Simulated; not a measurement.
Electron mobility of a polar semiconductor by Rode's iterative solution of the Boltzmann equation: one step, computed by a small program. Command: `OMP_NUM_THREADS=1 python calculate.py 3030928 3030929 out.jsonl rode walk`. One thread of a shared host (Intel(R) Xeon(R) Processor @ 2.30GHz), about 0.01 s of CPU time with the checks.

The distribution is f(E) + e F l(E) (-df/dE) cos(theta) for a weak field F, theta counted from the force; l(E) is a mean free path. Elastic processes enter by their momentum rate, polar optical phonons by out- and in-scattering terms. One valley only: where upper valleys lie close, measured mobilities are lower. The density n is prescribed, even where a narrow-gap material would have more intrinsic carriers.

Problem. The first two iterations on one ladder of the grid. Iteration: l_new(E) = [v(E) + c+ l(E + hbar w) + c- l(E - hbar w)]/(nu + S_o), from l = 0.

Inputs (values chosen for the exercise, modelled on ZnSe): temperature T = 150 K.

Band: Kane. Elastic processes: acoustic, impurity.

Points j = s/2, s/2 + s, ... (the first seven rungs, or as many as the grid holds), rates in 1e12/s:
```
E (meV)    v (m/s)        nu       S_o        c+        c-
18.3167   198632.7  1.770913   3.96517  1.646837   0.00000
49.7167   323346.2  0.779229  30.05990  1.996161  10.98413
81.1167   408184.8  0.671853  34.83605  2.075882  17.37053
112.5167  475212.8  0.677362  35.34011  2.092330  19.61647
143.9167  531377.0  0.714893  35.03172  2.087635  20.59725
175.3167  579980.2  0.764712  34.52759  2.075115  21.06405
206.7167  622913.4  0.820106  33.99386  2.059859  21.28727
```

Give: l after iteration 1; l after iteration 2 (all rungs but the last shown).

Solution.

l after iteration 1 (nm): [34.63, 10.48, 11.50, 13.19, 14.87, 16.43, 17.89]

l after iteration 2 (all rungs but the last shown) (nm): [37.64, 23.56, 17.40, 20.32, 23.43, 26.36]

In-scattering lengthens l on the lowest rung by 8.7 % and on the second by 124.7 % in this step.
